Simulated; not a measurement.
Inside a calculation. Model: MOS capacitor with interface traps: C-V stretch-out, conductance peak and subthreshold swing. Computed by a small Python program that keeps every step. Command: `OMP_NUM_THREADS=1 python calculate.py 3008574 3008575 out.jsonl mostraps walk`. One thread of a shared host (Intel(R) Xeon(R) Processor @ 2.30GHz), about 0.01 s of CPU time with the checks. Intermediate numbers are printed to about 7 digits and carried at full precision; extremes and crossings named in words are read from the listed rows.

Energies at the interface are counted from the valence band. psi > 0 means bending towards depletion, so the surface potential is -psi. Boltzmann statistics, full ionisation, no quantum confinement. Traps are neutral when filled up to E_n, with a sharp (zero-temperature) occupation.

Inputs (values chosen for the exercise, modelled on GaN, with an insulator like SiO2):

| quantity | value | unit |
|---|---|---|
| gap E_g | 3.44 | eV |
| electron mass m_e | 0.193 | m_0 |
| valleys M_c | 1 | - |
| hole mass m_h | 1.35 | m_0 |
| dielectric constant eps_s | 9.73 | - |
| doping N | 6.9e+16 | cm^-3 |
| insulator constant eps_ox | 3.9 | - |
| insulator thickness t_ox | 7.5 | nm |
| work-function difference phi_ms | -0.62 | V |
| fixed charge N_f | 2.6e+11 | cm^-2 |
| trap density D_0 | 9.6e+10 | cm^-2 eV^-1 |
| neutrality level E_n | 1.36 | eV |
| capture cross-section sigma | 6e-17 | cm^2 |
| band bending towards depletion psi | 0.29 | V |
| temperature T | 400 | K |

Substrate: n-type. Trap spectrum: flat.

Constants: m_0 = 9.1093837015e-31 kg; k_B = 1.380649e-23 J/K; h = 6.62607015e-34 J s; k_B = 8.617333262e-05 eV/K; eps_0 = 8.8541878128e-12 F/m; e = 1.602176634e-19 C.

## Substrate and insulator

N_c = 2 M_c (2 pi m_e k_B T/h^2)^(3/2) and N_v = 2 (2 pi m_h k_B T/h^2)^(3/2), masses in units of m_0. n_i = sqrt(N_c N_v) exp(-E_g/2 k_B T); E_F = E_g - k_B T ln(N_c/N); phi_B = (k_B T/e) ln(N/n_i); L_D = sqrt(eps_s eps_0 k_B T/(e^2 N)); C_ox = eps_ox eps_0/t_ox.

k_B T = 0.03446933 eV

n_i = 0.003005054 cm^-3

bulk E_F = 3.306941 eV

phi_B = 1.536655 V

Debye length L_D = 16.38957 nm

C_ox = 0.4604178 microF/cm^2

effective density of states of the majority band = 3.275790e+18 cm^-3

## Charges at the given band bending

With u = psi/k_B T and r = (n_i/N)^2: F = sqrt(exp(-u) + u - 1 + r (exp(u) - u - 1)); Q_s = +sign(u) sqrt(2) eps_s eps_0 (k_B T/e) F/L_D; C_s = (eps_s eps_0/(sqrt(2) L_D)) |1 - exp(-u) + r (exp(u) - 1)|/F; at high frequency, below strong inversion, the terms in r are dropped. D(E) = D_0. E_F at the interface is E_s = E_F - psi; Q_it = -e int from E_n to E_s of D(E) dE; C_it = e D(E_s) (per volt); V_G = phi_ms - psi - (Q_s + Q_it + e N_f)/C_ox.

E_s = 3.016941 eV

Q_s = 0.06976756 microC/cm^2

C_s = 0.1364807 microF/cm^2

C_s at high frequency = 0.1364807 microF/cm^2

D(E_s) = 9.60e+10 cm^-2 eV^-1

Q_it = -0.02548524 microC/cm^2

C_it = 0.01538090 microF/cm^2

gate voltage V_G = -1.096654 V

The traps hold negative charge because E_s lies above E_n. Caution: traps deeper than about 24 k_B T and minority carriers reach equilibrium slowly or not at all, so the charges here are limits for very slow sweeps.

## Capacitances, high-low extraction and swing

C_LF = [1/C_ox + 1/(C_s + C_it)]^-1; C_HF = [1/C_ox + 1/C_s(HF)]^-1; high-low estimate D = [(1/C_LF - 1/C_ox)^-1 - (1/C_HF - 1/C_ox)^-1]/e; stretch-out |dV_G/d psi| = 1 + (C_s + C_it)/C_ox; swing factor at this bending (the subthreshold swing when psi lies between phi_B and 2 phi_B) S = ln(10) (k_B T/e)(1 + (C_s(HF) + C_it)/C_ox).

C_LF = 0.1141959 microF/cm^2

C_HF = 0.1052744 microF/cm^2

high-low estimate of D = 9.600000e+10 cm^-2 eV^-1

stretch-out = 1.329834

swing factor S = 105.5470 mV/decade

The traps add 2.65 mV/decade to the swing, whose thermal limit is 79.4; psi is below phi_B, so S is not yet the subthreshold swing of a transistor.

## Conductance peak

v = sqrt(3 k_B T/m) with the majority mass; surface density n_s = N exp(-psi/k_B T); tau = 1/(sigma v n_s); for a continuum of levels G_p/omega = C_it ln(1 + omega^2 tau^2)/(2 omega tau), which peaks at omega tau = 1.98, the frequency 1.98/(2 pi tau); potential fluctuations are left out.

v = 3.069793e+07 cm/s

n_s = 1.531122e+13 cm^-3

trap time constant = 3.545927e-05 s

peak frequency = 8887.008 Hz

peak of G_p/omega = 0.006188829 microF/cm^2

The peak lies inside the usual window of 100 Hz to 1 MHz.

## The C-V curve with and without traps

C/C_ox = 1/(1 + C_ox/(C_s + C_it)) at low frequency; without traps C_it = Q_it = 0; the high-frequency column uses C_s(HF) alone.

Along the curve:

| psi (V) | E_s (eV) | V_G (V) | V_G, no traps (V) | C_LF/C_ox | C_LF/C_ox, no traps | C_HF/C_ox | D (cm^-2 eV^-1) |
|---|---|---|---|---|---|---|---|
| -0.0862 | 3.393141 | -0.392286 | -0.460206 | 0.7559870 | 0.7539816 | 0.7539816 | 9.60e+10 |
| 0.0172 | 3.289741 | -0.681341 | -0.745807 | 0.5017195 | 0.4932849 | 0.4932849 | 9.60e+10 |
| 0.2400 | 3.066941 | -1.029361 | -1.086384 | 0.2666842 | 0.2482687 | 0.2482687 | 9.60e+10 |
| 0.4670 | 2.839941 | -1.325179 | -1.374619 | 0.2071680 | 0.1855980 | 0.1855980 | 9.60e+10 |
| 0.6930 | 2.613941 | -1.604841 | -1.646730 | 0.1790504 | 0.1559010 | 0.1559010 | 9.60e+10 |
| 0.9200 | 2.386941 | -1.878251 | -1.912558 | 0.1615516 | 0.1373903 | 0.1373903 | 9.60e+10 |
| 1.1500 | 2.156941 | -2.150455 | -2.177078 | 0.1491628 | 0.1242717 | 0.1242717 | 9.60e+10 |
| 1.3700 | 1.936941 | -2.407620 | -2.426894 | 0.1402282 | 0.1148038 | 0.1148038 | 9.60e+10 |
| 1.6000 | 1.706941 | -2.673949 | -2.685539 | 0.1328434 | 0.1069737 | 0.1069737 | 9.60e+10 |

The same range of bending takes 2.282 V with traps and 2.225 V without: a stretch-out of 2.5 %. The minimum of C_LF/C_ox among these rows rises from 0.107 to 0.133. Fixed charge shifts both curves rigidly by -0.090 V, while the shift from trap charge keeps one sign here and varies with the bending. Caution: with a gap of more than 50 k_B T deep traps and minority carriers reach equilibrium slowly or not at all, so this curve is a limit for very slow sweeps.

Checks made by the program: C_s against a finite difference of Q_s (relative difference 2e-10); C_it against a finite difference of Q_it (relative difference below 1e-10).
